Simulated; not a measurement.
# Liquidus of a compound AB in a simple-solution melt, liquid-phase epitaxy and vapour pressures, step by step

A worked calculation. Computed by a small Python program that keeps every step. Command: `OMP_NUM_THREADS=1 python calculate.py 3030945 3030946 out.jsonl liq35 walk`. One thread of a shared host (Intel(R) Xeon(R) Processor @ 2.30GHz), about 0.03 s of CPU time with the checks. Intermediate numbers are printed to about 5 digits and carried at full precision; extremes and crossings named in words are read from the listed rows.

x is the atom fraction of B in the melt. The melt is a simple solution: R T ln gamma_B = W (1 - x)^2, R T ln gamma_A = W x^2, W = a + b T. The solid AB is stoichiometric.

Inputs (values chosen for the exercise, modelled on GaAs for the melt):

| quantity | value | unit |
|---|---|---|
| melting point T_F | 1511 | K |
| entropy of fusion S_F | 70 | J/(mol K) |
| interaction a | 22.9 | kJ/mol |
| interaction slope b | -40.2 | J/(mol K) |
| saturation temperature T | 1033 | K |
| step dT | 2.2 | K |
| cooling rate c | 0.66 | K/min |
| growth time t | 9.4 | min |
| diffusivity in the melt D | 3.4e-05 | cm^2/s |
| molar volume of the melt V_L | 12 | cm^3/mol |
| lattice constant a0 | 5.653 | angstrom |
| melt depth w | 5.1 | mm |
| heat of evaporation of A | 270 | kJ/mol |
| entropy of evaporation of A | 106 | J/(mol K) |
| heat of evaporation of B as (1/2) B2 | 103 | kJ/mol |
| entropy of evaporation of B as (1/2) B2 | 70.6 | J/(mol K) |

Growth programme: supercooling (step, then ramp).

Constants: R = 8.314462618 J/(mol K); N_A = 6.02214076e+23 1/mol; k_B = 8.617333262e-05 eV/K.

## Solubility on the A-rich side

Liquidus (Vieland): f(x) = R T ln[4 x (1 - x)] + 2 W (1/2 - x)^2 + S_F (T_F - T) = 0. Newton steps with f' = (1 - 2x)[R T/(x (1 - x)) - 2 W], from the dilute estimate x = (1/4) exp[-(S_F (T_F - T) + W/2)/(R T)]; stop below 1e-13; f under 1e-6 shown as 0.

W = -18.6266 kJ/mol

Newton steps:

| step | x | f (J/mol) | f' (J/mol) |
|---|---|---|---|
| 1 | 0.015030 | 4.2143e+02 | 5.9885e+05 |
| 2 | 0.014326 | -9.7396e+00 | 6.2698e+05 |
| 3 | 0.014342 | -5.0554e-03 | 6.2633e+05 |
| 4 | 0.014342 | 0 | 6.2633e+05 |

solubility x = 0.014342

The dilute estimate is 1.048 of the root. An ideal melt (W = 0) would dissolve x = 0.0051; the B-rich branch lies at 1 - x.

## Slope of the liquidus

dx/dT = -(df/dT)/f', df/dT = R ln[4 x (1 - x)] + 2 b (1/2 - x)^2 - S_F, f' = (1 - 2x)[R T/(x (1 - x)) - 2 W]. Concentrations: C_L = x N_A/V_L in the melt, C_S = 4/a0^3 in the solid; m = dT/dC_L.

dx/dT = 1.8017e-04 1/K

C_L = 7.1974e+20 1/cm^3

C_S = 2.2142e+22 1/cm^3

slope m = 1.1060e-19 K cm^3

apparent heat of solution k_B T^2 d ln x/dT = 1.1552 eV

## Layer thickness

Semi-infinite melt (Hsieh): step d = 2 dT sqrt(D t/pi)/(C_S m); ramp d = (4/3) c sqrt(D/pi) t^(3/2)/(C_S m); supercooling is their sum. A melt of depth w can give at most w (undercooling)/(C_S m).

thickness d = 4.0428 micrometre

largest thickness from this melt = 17.502 micrometre

sqrt(D t)/w = 0.27152

The layer uses 23 % of what the melt could give.

## Three programmes

The formulas are those given above.

Thickness (micrometre):

| t (min) | step | ramp | supercooling | sqrt(D t) (mm) |
|---|---|---|---|---|
| 0.2 | 0.2048 | 8.1904e-03 | 0.213 | 0.2020 |
| 0.5 | 0.3238 | 3.2375e-02 | 0.356 | 0.3194 |
| 1.0 | 0.4579 | 9.1572e-02 | 0.549 | 0.4517 |
| 2.0 | 0.6475 | 2.5900e-01 | 0.907 | 0.6387 |
| 5.0 | 1.0238 | 1.0238e+00 | 2.048 | 1.0100 |
| 10.0 | 1.4479 | 2.8957e+00 | 4.344 | 1.4283 |
| 20.0 | 2.0476 | 8.1904e+00 | 10.238 | 2.0199 |

Step cooling goes as t^(1/2), ramp cooling as t^(3/2); they are equal at t = 3 dT/(2 c) = 5.00 min. The local exponent of their sum runs from 0.56 to 1.24. Rows with sqrt(D t) above about half the depth of 5.1 mm are overestimates.

## Vapour pressures and congruent evaporation

Over the A-rich liquidus: p_A = gamma_A (1 - x) exp(S_A/R - H_A/(R T)), p_B2 = [gamma_B x exp(S_B/R - H_B/(R T))]^2, in bar. Free evaporation is congruent while the A flux over this liquidus is at least the B flux; with A and B2 taken as equal in mass for the estimate, T_c solves p_A = 2 p_B2.

log10 p_A = -8.1222

log10 p_B2 = -8.5578

congruent temperature T_c = 1054.5 K

T is below T_c: the surface evaporates congruently and no droplets form.

## The liquidus

The formulas are those given above.

Solubility; ideal: W = 0; dilute: (1/4) exp[-(S_F (T_F - T) + W/2)/(R T)]:

| T (K) | x | ideal | dilute | W (kJ/mol) |
|---|---|---|---|---|
| 756 | 1.0119e-04 | 5.5776e-05 | 1.0121e-04 | -7.4912 |
| 876 | 1.2981e-03 | 5.5943e-04 | 1.3022e-03 | -12.3152 |
| 997 | 8.9311e-03 | 3.2684e-03 | 9.1821e-03 | -17.1794 |
| 1118 | 3.7181e-02 | 1.3134e-02 | 4.2423e-02 | -22.0436 |
| 1239 | 1.0071e-01 | 4.1064e-02 | 1.4536e-01 | -26.9078 |
| 1360 | 2.0244e-01 | 1.1035e-01 | 4.0005e-01 | -31.7720 |
| 1451 | 3.1503e-01 | 2.2889e-01 | 7.6641e-01 | -35.4302 |
| 1496 | 4.0838e-01 | 3.5774e-01 | 1.0266e+00 | -37.2392 |

x over the ideal value is 1.81 in the first row and 1.14 in the last, and lies between 1.14 and 2.83: W > 0 lowers the solubility and W < 0 raises it, by about exp(-W/(2 R T)) when dilute. The dilute form is within 5 % in 3 of the eight rows. Near T_F the liquidus closes as a parabola about x = 1/2.

Checks made by the program: x against bracketed root finding (relative difference below 1e-10).
